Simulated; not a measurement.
Which input was changed? Model: sublimation growth of silicon carbide: vapour species, transport through an inert gas, growth rate and heat balance. Computed by a small Python program. Command: `OMP_NUM_THREADS=1 python calculate.py 3121124 3121125 out.jsonl pvt which`. One thread of a shared host (Intel(R) Xeon(R) Processor @ 2.30GHz), about 0.04 s of CPU time with the checks.

One-dimensional transport from source to seed; both surfaces are in equilibrium with SiC and carbon. Silicon is in excess in the vapour, so the carbon flux sets the growth. Molar volume of SiC 12.47 cm^3/mol; masses 28.09, 68.18 and 52.11 g/mol for Si, Si2C and SiC2.

Inputs (values chosen for the exercise, of the order of those over SiC in contact with graphite): A(Si) = 12.82; B(Si) = 27460 K; A(Si2C) = 14.92; B(Si2C) = 34190 K; A(SiC2) = 15.16; B(SiC2) = 34070 K; seed temperature T = 2440 K; source less seed temperature = 43 K; gap L = 3 cm; inert gas pressure p = 140 Pa; diffusivity at 273 K and 1e5 Pa = 0.15 cm^2/s; temperature exponent of D = 1.78; sticking coefficient alpha = 1; thermal conductivity of the crystal = 0.17 W/(cm K); heat released per mole of SiC = 579 kJ/mol; boule length = 1.6 cm.

Constants: k_B = 1.380649e-23 J/K; u = 1.6605390666e-27 kg; N_A = 6.02214076e+23 1/mol.

Method:
- log10(p_i/Pa) = A_i - B_i/T.
- D = D0 (T_m/273)^n (1e5/p) at the mean temperature T_m. Flux of species i: J_i = (p_source - p_seed)/(R_d + R_i), R_d = k_B T_m L/D, R_i = 2 sqrt(2 pi m_i k_B T_m)/alpha for the two surfaces. Growth rate = (J_Si2C + 2 J_SiC2) V_m/N_A.
- Excess silicon = (J_Si + 2 J_Si2C + J_SiC2)/(J_Si2C + 2 J_SiC2) - 1.
- The heat of growth q = rate x heat/V_m must flow back through the boule and raises its face by q h/k. With the back of the boule held at T, the face sits at T + x where x = q(T + x, dT - x) h/k; other heat flows are left out.

Task: One of these inputs alone was changed, within the range given: gap L (1.5 to 6); diffusivity at 273 K and 1e5 Pa (0.075 to 0.3); sticking coefficient alpha (0.5 to 1); thermal conductivity of the crystal (0.085 to 0.34). Which one, and to what value?

Results:
```
run     R_d/R_i for SiC2  growth rate (mm/h)  rate with self-heating (mm/h)
before          6.984388            1.009414                      0.8211350
after           5.748152            0.982296                      0.8032645
```

Result:

Each candidate set to reproduce R_d/R_i for SiC2, and what it then gives:
```
candidate                                       range searched  value needed  growth rate (mm/h)  rate with self-heating (mm/h)
gap L (cm)                                            1.5 to 6         2.469              1.1936                        0.93711
diffusivity at 273 K and 1e5 Pa (cm^2/s)          0.075 to 0.3        0.1823              1.1936                        0.93711
sticking coefficient alpha                            0.5 to 1        0.8230              0.9823                        0.80326
thermal conductivity of the crystal (W/(cm K))   0.085 to 0.34     no effect                   -                              -
```

Only sticking coefficient alpha fits every result: it went from 1 to 0.823. The next best candidate, diffusivity at 273 K and 1e5 Pa, misses one result by 22 %.
